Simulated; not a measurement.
k.p theory built from an empirical-pseudopotential calculation at Gamma: sweeps and comparisons. A value that a table varies takes the place of the one given here.

Empirical pseudopotential on the fcc lattice, atoms at +/- tau, tau = a (1,1,1)/8, no spin-orbit coupling. H(G,G') = c (2 pi/a)^2 |k + G|^2 delta + VS(q) cos(q.tau) + i VA(q) sin(q.tau), q = G - G', c = hbar^2/2m0; k and G in units of 2 pi/a; VS at |q|^2 = 3, 8, 11 and VA at 3, 4, 11, in rydberg, zero elsewhere. The basis is fixed: all 59 G with |G|^2 up to Gcut. Energies are counted from the fourth level at Gamma.

k.p in the lowest n states at Gamma: H_nm = (E_n + c k^2) delta + 2 c k.<n|G|m>, k in 1/angstrom; with all states of the basis it is exact.

Empirical pseudopotential on the fcc lattice, atoms at +/- tau, tau = a (1,1,1)/8, no spin-orbit coupling. H(G,G') = c (2 pi/a)^2 |k + G|^2 delta + VS(q) cos(q.tau) + i VA(q) sin(q.tau), q = G - G', c = hbar^2/2m0; k and G in units of 2 pi/a; VS at |q|^2 = 3, 8, 11 and VA at 3, 4, 11, in rydberg, zero elsewhere. The basis holds all G with |G|^2 up to a cut-off. Energies are counted from the fourth level at Gamma.

For a multiplet A of d_A states, W(B) = (4 c/(3 d_A)) sum over n in A, m in B and i = x, y, z of |<n|G_i|m>|^2 (G in 1/angstrom, <n|G_i|m> = sum_G c_n(G)* G_i c_m(G)); the mean inverse mass of A is 1 + sum_B W(B)/(E_A - E_B). Multiplets with W = 0 are left out.

Valence parameters: D(u) = c + 4 c^2 sum_m <n|u.G|m><m|u.G|n'>/(0 - E_m) on the valence triplet, in units of c, has eigenvalues L, M, M along [100] and (L + 2M + 2N)/3, (L + 2M - N)/3 twice along [111]; g1 = -(L + 2M)/3, g2 = -(L - M)/6, g3 = -N/6.

Constants: hbar^2/2m0 = 3.80998211 eV angstrom^2; Ry = 13.60569312 eV.

Values chosen for the exercise (near those of GaP; not measured data): a = 5.439 angstrom (lattice constant); VS = (-0.217, 0.03, 0.071) Ry (symmetric form factors); VA = (0.119, 0.071, 0.021) Ry (antisymmetric form factors); Gcut = 12 (2 pi/a)^2 (largest |G|^2 of the fixed basis); VS3 = -0.217 Ry; VS8 = 0.03 Ry; VS11 = 0.071 Ry; VA3 = 0.119 Ry; VA4 = 0.071 Ry; VA11 = 0.021 Ry.

## How many bands a k.p model needs: band 5 from Gamma to X

Band 5 (counted from below) at k = f (1, 0, 0) 2 pi/a; n ends on whole multiplets.

Energies (eV):

| f | n = 8 | n = 15 | n = 27 | n = 59 (exact) |
|---|---|---|---|---|
| 0.000 | 2.622 | 2.622 | 2.622 | 2.622 |
| 0.125 | 3.174 | 3.146 | 3.144 | 3.144 |
| 0.250 | 4.371 | 3.970 | 3.967 | 3.965 |
| 0.375 | 5.640 | 3.683 | 3.668 | 3.664 |
| 0.500 | 6.384 | 3.174 | 3.145 | 3.137 |
| 0.625 | 7.146 | 2.754 | 2.707 | 2.694 |
| 0.750 | 8.056 | 2.465 | 2.390 | 2.373 |
| 0.875 | 9.124 | 2.319 | 2.202 | 2.177 |
| 1.000 | 10.353 | 2.303 | 2.139 | 2.094 |

How do the results move?

With n = 8 the band stays within 0.05 eV of the exact one up to f = 0.125 (error at X: +8.260 eV). With n = 15 the band stays within 0.05 eV of the exact one up to f = 0.500 (error at X: +0.210 eV). With n = 27 the band stays within 0.05 eV of the exact one over the whole line (error at X: +0.046 eV). A smaller basis can only raise a level. The exact band has its minimum on these points at f = 1.000; n = 8 puts it at f = 0.000.

## Convergence with the plane-wave basis

E_s is the lowest empty singlet, Ep its W to the valence triplet, m its mass.

Results:

| cut-off | plane waves | E_s (eV) | Ep (eV) | m (m0) | g1 | g2 | g3 |
|---|---|---|---|---|---|---|---|
| 8 | 27 | 2.653 | 18.03 | 0.1296 | 3.65 | 0.81 | 1.48 |
| 11 | 51 | 2.599 | 18.59 | 0.1240 | 3.79 | 0.94 | 1.50 |
| 12 | 59 | 2.622 | 18.52 | 0.1255 | 3.85 | 0.90 | 1.51 |
| 16 | 65 | 2.624 | 18.52 | 0.1256 | 3.86 | 0.90 | 1.51 |
| 19 | 89 | 2.625 | 18.52 | 0.1258 | 3.85 | 0.90 | 1.51 |
| 20 | 113 | 2.642 | 18.51 | 0.1265 | 3.84 | 0.89 | 1.50 |
| 24 | 137 | 2.644 | 18.50 | 0.1266 | 3.84 | 0.88 | 1.50 |

What does this show, and why?

Against the last row, E_s errs most, by -0.045 eV, at cut-off 11, and by -0.001 eV in the last row but one. Ep varies by 3.0 % over the table and m by 4.5 %: the mass, near E_s/Ep, inherits the errors of both. Local form factors fix the converged values only roughly. The gap is a difference of two levels, so it need not converge steadily, and here it does not.

## What each form factor does (empirical-pseudopotential levels)

Lowest empty singlet and triplet at Gamma and the valence width there (fixed basis); lowest empty level at X = (1,0,0) and L = (1/2,1/2,1/2) from the valence top, these levels and that top with all |k + G|^2 up to 21. Singlet and triplet count orbital degeneracy. VS3 is VS at |q|^2 = 3, and so on. The row for a keeps the form factors fixed, so it is no model of a real expansion, which changes them too. Each row changes one parameter from the base and keeps the others.

Results:

| case | singlet (eV) | triplet (eV) | X (eV) | L (eV) | width (eV) |
|---|---|---|---|---|---|
| base | 2.622 | 5.171 | 2.060 | 2.569 | 13.108 |
| a = 5.493 angstrom | 2.679 | 5.197 | 2.204 | 2.658 | 12.831 |
| VS3 = -0.207 Ry | 2.564 | 5.039 | 1.806 | 2.444 | 13.114 |
| VS8 = 0.04 Ry | 3.024 | 5.076 | 2.072 | 2.755 | 12.967 |
| VS11 = 0.081 Ry | 3.063 | 5.299 | 2.285 | 2.827 | 12.926 |
| VA3 = 0.129 Ry | 2.692 | 5.294 | 2.271 | 2.641 | 13.141 |
| VA4 = 0.081 Ry | 2.598 | 5.390 | 2.071 | 2.765 | 13.139 |
| VA11 = 0.031 Ry | 2.316 | 5.165 | 1.931 | 2.441 | 13.210 |

What does this show?

The largest shifts from the base row, up to three for each result and ties (the steps differ in size, so this ranks the rows, not the parameters). singlet (eV): VS11 +0.441, VS8 +0.403, VA11 -0.306. triplet (eV): VA4 +0.219, VS3 -0.133, VS11 +0.128. X (eV): VS3 -0.254, VS11 +0.225, VA3 +0.211. L (eV): VS11 +0.257, VA4 +0.196, VS8 +0.186. width (eV): a -0.277, VS11 -0.182, VS8 -0.141.

(a small program, `OMP_NUM_THREADS=1 python calculate.py 1050911 1050912 out.jsonl`, Intel(R) Xeon(R) Processor @ 2.30GHz, 1 thread, shared host, about 0.3 s.)
